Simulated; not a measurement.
Monte Carlo simulation of one carrier in a uniform electric field: one step, computed by a small program. Command: `OMP_NUM_THREADS=1 python calculate.py 3006756 3006757 out.jsonl mcfl walk`. One thread of a shared host (Intel(R) Xeon(R) Processor @ 2.30GHz), about 2 s of CPU time with the checks.

The force e F acts along +z. Flights end at the constant total rate Gamma; the part of Gamma that the real rates do not fill is self-scattering, which leaves k unchanged. One valley, no impurities and no intervalley scattering.

Question. Flight 2. Kane band: hbar^2 k^2/(2 m) = E (1 + alpha E), speed v = hbar k/(m (1 + 2 alpha E)), states per spin, volume and energy g(E) = m k (1 + 2 alpha E)/(2 pi^2 hbar^2); overlap factors are set to 1. Masses are multiplied by m_0 and all formulas are in SI units. Flight: t = -ln(r1)/Gamma; k_z grows by e F t/hbar; E follows from the band; dz = (E_end - E_start)/(e F). Use row 2 of the random numbers.

Inputs (values chosen for the exercise, modelled on 4H-SiC):

| quantity | value | unit |
|---|---|---|
| effective mass m | 0.348 | m_0 |
| non-parabolicity alpha | 0.33 | 1/eV |
| lattice temperature T | 300 | K |
| electric field F | 1.3 | kV/cm |

Crystal: polar. Band: Kane.

k after event 1, the start of the next flight (1/nm): 0.2300000  0.0150000  -0.2470109

Random numbers (0.02 to 0.98, from up to 60 sets tried for early real events), one row a flight:
```
       r1      r2      r3      r4
1  0.1896  0.1654  0.0313  0.1672
2  0.0483  0.8134  0.3845  0.0889
3  0.2380  0.4734  0.0846  0.0547
4  0.8804  0.5518  0.6757  0.0945
5  0.5872  0.0849  0.1675  0.6127
6  0.0942  0.5266  0.2465  0.9747
7  0.1047  0.7379  0.8378  0.3754
```

Gamma = 109.8704 1e12/s

Constants: e = 1.602176634e-19 C; hbar = 1.054571817e-34 J s; m_0 = 9.1093837015e-31 kg.

Give: flight time t; k at the end of the flight; energy at the end; displacement dz.

Answer.

flight time t = 27.58 fs

k at the end of the flight (1/nm): 0.2300  0.0150  -0.2416

energy at the end = 12.16 meV

displacement dz = -2.223 nm
